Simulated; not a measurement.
# Speciation in dilute and buffered hydrofluoric acid, oxide etch rate and bath loading, step by step

A worked calculation. Computed by a small Python program that keeps every step. Command: `OMP_NUM_THREADS=1 python calculate.py 3120442 3120443 out.jsonl hfetch walk`. One thread of a shared host (Intel(R) Xeon(R) Processor @ 2.30GHz), about 0.01 s of CPU time with the checks. Intermediate numbers are printed to about 6 digits and carried at full precision; extremes and crossings named in words are read from the listed rows.

Concentrations stand for activities, NH4+ and Cl- are spectators, and water ionisation is neglected. H, F and HF2 denote the ions H+, F- and HF2-. The base temperature is 298 K.

Inputs (values chosen for the exercise, of the order of those for thermal oxide at room temperature):
```
quantity,value,unit
HF added,0.15,mol/L
NH4F added,0.062,mol/L
HCl added,0,mol/L
K1 = [H][F]/[HF],0.000657,mol/L
K2 = [HF2]/([HF][F]),3.39,L/mol
K3 = [H2F2]/[HF]^2,2.41,L/mol
rate constant of neutral HF k_a,11,nm L/(min mol)
rate constant of HF2 k_b,63,nm L/(min mol)
activation energy,0.31,eV
temperature error,1.5,K
oxide removed per wafer,87,nm
wafer diameter,30,cm
bath volume,40,L
wafers processed,50,-
```

Constants: k_B = 8.617333262e-05 eV/K.

## One trial

Fluoride balance: [HF] + [F] + 2 [HF2] + 2 [H2F2] = HF added + NH4F added. Acid balance: [H] + [HF] + [HF2] + 2 [H2F2] = HF added + HCl added. For a trial [H], [HF] = [H][F]/K1, and the fluoride balance is a quadratic in [F]. Take pH = 3. The residual is the left side of the acid balance less the right.

[F] = 0.0566845 mol/L

[HF] = 0.0862778 mol/L

[HF2] = 0.0165792 mol/L

[H2F2] = 0.0179397 mol/L

residual = -0.0102637 mol/L

The residual is negative, so the pH lies below 3.

## Bisection in pH

Ten halvings of the interval from -1 to 7; a positive residual moves the lower end up.

Steps:
```
step,low,high,trial pH,residual (mol/L)
1,-1.000000,7.00000,3.00000,-1.02637e-02
2,-1.000000,3.00000,1.00000,1.60775e-01
3,1.000000,3.00000,2.00000,6.04851e-02
4,2.000000,3.00000,2.50000,3.32549e-02
5,2.500000,3.00000,2.75000,1.39132e-02
6,2.750000,3.00000,2.87500,2.37493e-03
7,2.875000,3.00000,2.93750,-3.82096e-03
8,2.875000,2.93750,2.90625,-6.90081e-04
9,2.875000,2.90625,2.89062,8.50894e-04
10,2.890625,2.90625,2.89844,8.24949e-05
```

## Equilibrium

The root is refined to 1e-13 in pH = -log10 [H].

pH = 2.89927

[F] = 0.0481658 mol/L

[HF] = 0.0924485 mol/L

[HF2] = 0.0150952 mol/L

[H2F2] = 0.0205976 mol/L

The largest share of the fluorine, 44 %, is in HF.

## Etch rate

Rate = k_a ([HF] + 2 [H2F2]) + k_b [HF2], an empirical two-term form. Time = oxide/rate; a temperature error changes the rate by exp((E_a/k_B)(1/298 - 1/(298 + error))) - 1.

etch rate = 2.42108 nm/min

share of HF2 in the rate = 39.2799 %

etch time = 2156.06 s

rate change from the temperature error = 6.23249 %

## Trading HF for NH4F at fixed fluoride

Total fluoride is held at HF + NH4F added, without HCl; x is the share added as HF.

Against x:
```
x,pH,[F] (mol/L),[HF] (mol/L),[HF2] (mol/L),rate (nm/min)
0.05,4.68313,0.197256,0.006228,0.0041645,0.33293
0.15,4.13142,0.169341,0.019045,0.0109330,0.91750
0.30,3.71140,0.131304,0.038843,0.0172900,1.59654
0.40,3.49969,0.108348,0.052188,0.0191685,1.92608
0.50,3.30652,0.087147,0.065488,0.0193469,2.16661
0.60,3.11653,0.067557,0.078629,0.0180074,2.32717
0.75,2.80483,0.040983,0.097772,0.0135839,2.43812
0.90,2.38112,0.018229,0.115364,0.0071290,2.42377
1.00,1.96836,0.007573,0.123977,0.0031828,2.37919
```

[HF2] is largest at x = 0.5 and the rate at x = 0.75 among these rows; HF2 needs both HF and F. At its best the mixture etches 1.02 times as fast as HF alone.

## Bath loading

Loading: SiO2 + 6 HF -> 2 H + SiF6(2-) + 2 H2O. With y mol/L of oxide dissolved, 6 y of fluoride is bound and 4 y of acid is used up: the balances use fluoride - 6 y and acid - 4 y. y = wafers x area x thickness x 0.03745 mol/cm^3/volume, one face of each wafer.

oxide dissolved y = 0.287881 mmol/L

pH after loading = 2.89827

rate after loading = 2.39803 nm/min

change of the rate = -0.952108 %

Checks made by the program: charge balance [H] + [NH4] = [F] + [HF2] + [Cl] (relative difference below 1e-10).
